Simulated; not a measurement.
Inside a calculation. Model: silicon, its oxide and volatile SiO: active and passive oxidation, oxide removal in vacuum and hydrogen. Computed by a small Python program that keeps every step. Command: `OMP_NUM_THREADS=1 python calculate.py 3021994 3021995 out.jsonl sioeq walk`. One thread of a shared host (Intel(R) Xeon(R) Processor @ 2.30GHz), about 0.01 s of CPU time with the checks. Intermediate numbers are printed to about 5 digits and carried at full precision; extremes and crossings named in words are read from the listed rows.

Ideal gases, pure solids, standard pressure 1e5 Pa; N_Si = 49.9 atoms/nm^3, N_ox = 22.1 SiO2/nm^3, masses SiO 44.085 u and O2 31.998 u.

Inputs (values chosen for the exercise, modelled on the Si-O-H system):
```
quantity                                             value       unit
dH of Si + SiO2 -> 2 SiO(g)                          693.4     kJ/mol
dS of Si + SiO2 -> 2 SiO(g)                            338  J/(mol K)
temperature T                                         1320          K
total pressure p                                     10000         Pa
oxidant fraction y                                      35        ppm
gas diffusivity of the oxidant at 273 K and 1e5 Pa    0.19     cm^2/s
diffusivity ratio D(SiO)/D(oxidant)                   0.64          -
boundary layer delta                                  0.81         cm
oxide thickness d                                     0.85         nm
evaporation coefficient alpha of SiO                0.0087          -
```

Ambient: O2 in an inert gas.

Constants: R = 8.314462618 J/(mol K); u = 1.6605390666e-27 kg; k_B = 1.380649e-23 J/K; e = 1.602176634e-19 C; N_A = 6.02214076e+23 1/mol.

## SiO pressure over Si and SiO2

At the Si/SiO2 contact p_eq(SiO) = 1e5 Pa x exp[-(dH - T dS)/(2 R T)]. Free evaporation: flux = alpha p_eq/sqrt(2 pi M k_B T); two SiO remove one SiO2, so the oxide thins at flux/(2 N_ox).

p_eq(SiO) = 1.2830 Pa

evaporation flux = 121.92 1/(nm^2 s)

thinning rate = 2.7584 nm/s

time to remove the oxide in vacuum = 0.30815 s

p_eq rises a decade for each 96 K. Caution: real oxides go by voids that nucleate and spread, which takes longer than uniform thinning.

## Active or passive

At the Si/SiO2 contact p_eq(SiO) = 1e5 Pa x exp[-(dH - T dS)/(2 R T)]. Wagner's model: across one boundary layer the oxidant flows in and SiO out, 2 Si + O2 -> 2 SiO, so p_SiO(surface) = 2 p_ox/ratio of diffusivities. Oxide forms when this reaches p_eq: p_c = (1/2) [D(SiO)/D(ox)] p_eq. D = D0 (T/273)^1.75 (1e5/p); etch rate when active = 2 D p_ox/(delta k_B T N_Si). The oxidant pressure at the surface is taken as zero. p_ox = y p.

oxidant pressure p_ox = 0.35 Pa

critical pressure p_c = 0.41057 Pa

p_ox/p_c = 0.85246

etch rate at min(p_ox, p_c) = 17.080 nm/min

temperature above which the surface stays bare = 1313.4 K

Active: the surface is free of oxide and is etched in step with the oxidant pressure. Caution: near the boundary oxide covers the surface in patches, and roughening and pitting are worst.

## Removing the oxide in this ambient

The net loss of SiO is the evaporation flux alpha p_eq/sqrt(2 pi M k_B T) in series with diffusion, D(SiO) p_eq/(delta k_B T) with D(SiO) = ratio x D0 (T/273)^1.75 (1e5/p), less the oxidant supply, p_ox/p_c times that diffusion flux; time = 2 N_ox d/flux; none if the net flux is not positive (shown as 0).

net flux of SiO = 0.45486 1/(nm^2 s)

bake time = 82.597 s

The bake takes 270 times as long as in vacuum.

## The boundary against temperature

The formulas are those given above.

Boundary:
```
T (K)  p_eq(SiO) (Pa)    p_c (Pa)  p_c/p (ppm)  largest etch rate, at p_ox = p_c (nm/min)  state at p_ox
973        1.6427e-05  5.2567e-06   5.2567e-04                                 2.0407e-04        passive
1048       3.5280e-04  1.1289e-04   1.1289e-02                                 4.6337e-03        passive
1123       5.0301e-03  1.6096e-03   1.6096e-01                                 6.9581e-02        passive
1198       5.1419e-02  1.6454e-02   1.6454e+00                                 7.4662e-01        passive
1273       3.9969e-01  1.2790e-01   1.2790e+01                                 6.0740e+00        passive
1348       2.4729e+00  7.9134e-01   7.9134e+01                                 3.9229e+01         active
1423       1.2626e+01  4.0404e+00   4.0404e+02                                 2.0860e+02         active
1498       5.4756e+01  1.7522e+01   1.7522e+03                                 9.4015e+02         active
```

From 973 to 1498 K the tolerated oxidant rises by 6.5 decades, with the slope dH/2 = 3.59 eV. The given ambient is active in 3 of the eight rows. At 973 K a bare surface needs under 5.3e-6 Pa of oxidant, which is why cool epitaxy needs ultraclean gas, low pressure or high vacuum.

Checks made by the program: van 't Hoff slope (relative difference below 1e-10).
